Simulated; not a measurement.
Low-temperature mobility of a two-dimensional electron gas with static screening. Changing the distance d of the charges from the interface. Computed by a small Python program. Command: `OMP_NUM_THREADS=1 python calculate.py 3027742 3027743 out.jsonl twodeg sweep`. One thread of a shared host (Intel(R) Xeon(R) Processor @ 2.30GHz), about 0.04 s of CPU time with the checks.

One subband is filled, the gas is degenerate and scatters at the Fermi circle; one permittivity serves on both sides of the interface. All formulas are in SI units, masses times m_0. Piezoelectric and polar phonons are left out, and n_s is taken as set by a gate, independent of N_i.

Inputs (values chosen for the exercise, modelled on a GaN heterojunction):

| quantity | value | unit |
|---|---|---|
| in-plane mass m | 0.198 | m_0 |
| mass across the layer m_z | 0.205 | m_0 |
| permittivity eps | 9.74 | - |
| valley degeneracy g_v | 1 | - |
| sheet density n_s | 9.8e+11 | 1/cm^2 |
| depletion charge N_d | 8e+10 | 1/cm^2 |
| roughness height Delta | 0.15 | nm |
| correlation length Lambda | 2.2 | nm |
| remote charge density N_i | 1.3e+11 | 1/cm^2 |
| density rho | 6150 | kg/m^3 |
| sound velocity v_l | 7760 | m/s |
| deformation potential D_A | 9 | eV |
| temperature T | 10 | K |

Wave function: ideal sheet. Roughness spectrum: Gaussian.

Constants: m_0 = 9.1093837015e-31 kg; e = 1.602176634e-19 C; eps_0 = 8.8541878128e-12 F/m; hbar = 1.054571817e-34 J s; k_B = 1.380649e-23 J/K.

Method:
- k_F = sqrt(2 pi n_s/g_v); E_F = hbar^2 k_F^2/(2 m); q_TF = g_v m e^2/(2 pi eps eps_0 hbar^2); Fang-Howard parameter b = [12 m_z e^2 (N_d + 11 n_s/32)/(eps eps_0 hbar^2)]^(1/3), mean depth 3/b; effective field F = e (N_d + n_s/2)/(eps eps_0).
- Form factors of a sheet of zero thickness: G(q) = 1, P(q) = exp(-q d). Dielectric function eps(q) = 1 + q_TF G(q)/q, with q = 2 k_F sin(theta/2).
- Roughness: <|U|^2> = (e F)^2 S(q), S = pi Delta^2 Lambda^2 exp(-q^2 Lambda^2/4).
- 1/tau_t = (m/(pi hbar^3)) int_0^pi (1 - cos theta) <|U|^2>/eps(q)^2 dtheta; the quantum rate 1/tau_q drops the factor (1 - cos theta); 200 Gauss-Legendre points in s with theta = pi s^2, s from 0 to 1; mu = e tau_t/m.
- Remote charges: <|U|^2> = N_i [e^2 P(q)/(2 eps eps_0 q)]^2.
- Unscreened deformation potential in equipartition: 1/tau = m D_A^2 k_B T I/(rho v_l^2 hbar^3), I = int |psi|^4 dz = 3 b/16 for the Fang-Howard function (used for both wave-function options); mu = e tau/m. Bloch-Grueneisen temperature T_BG = 2 hbar v_l k_F/k_B.
- At the Fermi circle the rates add, so 1/mu is the sum; sheet resistance 1/(n_s e mu); mean free path hbar k_F mu/e; the quantum time adds the rates 1/tau_q, with the isotropic acoustic rate e/(m mu).

One run for each value:

| distance d of the charges from the interface (nm) | remote-charge mobility (cm^2/(V s)) | tau_t/tau_q, charges | mobility mu (cm^2/(V s)) | tau_q, charges (ps) |
|---|---|---|---|---|
| 0.50 | 4.1649e+03 | 1.4650e+00 | 4.1090e+03 | 0.320 |
| 0.97 | 6.0186e+03 | 1.7058e+00 | 5.9025e+03 | 0.397 |
| 1.90 | 1.2090e+04 | 2.3799e+00 | 1.1631e+04 | 0.572 |
| 3.60 | 3.8088e+04 | 4.5952e+00 | 3.3872e+04 | 0.933 |
| 7.10 | 2.2379e+05 | 1.4849e+01 | 1.2925e+05 | 1.697 |
| 14.00 | 1.5508e+06 | 5.5335e+01 | 2.5554e+05 | 3.155 |
| 27.00 | 1.0167e+07 | 1.9503e+02 | 2.9702e+05 | 5.869 |
| 52.00 | 6.8592e+07 | 6.9749e+02 | 3.0460e+05 | 11.071 |
| 100.00 | 4.7219e+08 | 2.5253e+03 | 3.0576e+05 | 21.050 |

Over the rows, remote-charge mobility (cm^2/(V s)) rises from 4160 to 4.72e8 (exponent d ln y / d ln x 0.56 between the first rows and 3.0 between the last); tau_t/tau_q, charges rises from 1.46 to 2530 (exponent d ln y / d ln x 0.23 between the first rows and 2.0 between the last); mobility mu (cm^2/(V s)) rises from 4110 to 306000 (exponent d ln y / d ln x 0.55 between the first rows and 0.0058 between the last). At the high end the exponent of remote-charge mobility is 2.95, close to 3: the d^3 law of a wide spacer. tau_q grows only by a factor 65.8 while the remote-charge mobility grows by 113000: a spacer removes large-angle events first.

Caution (all rows): T is below the Bloch-Grueneisen temperature T_BG, so equipartition fails: the acoustic mobility is only a lower bound and the acoustic share of 1/mu is overstated.
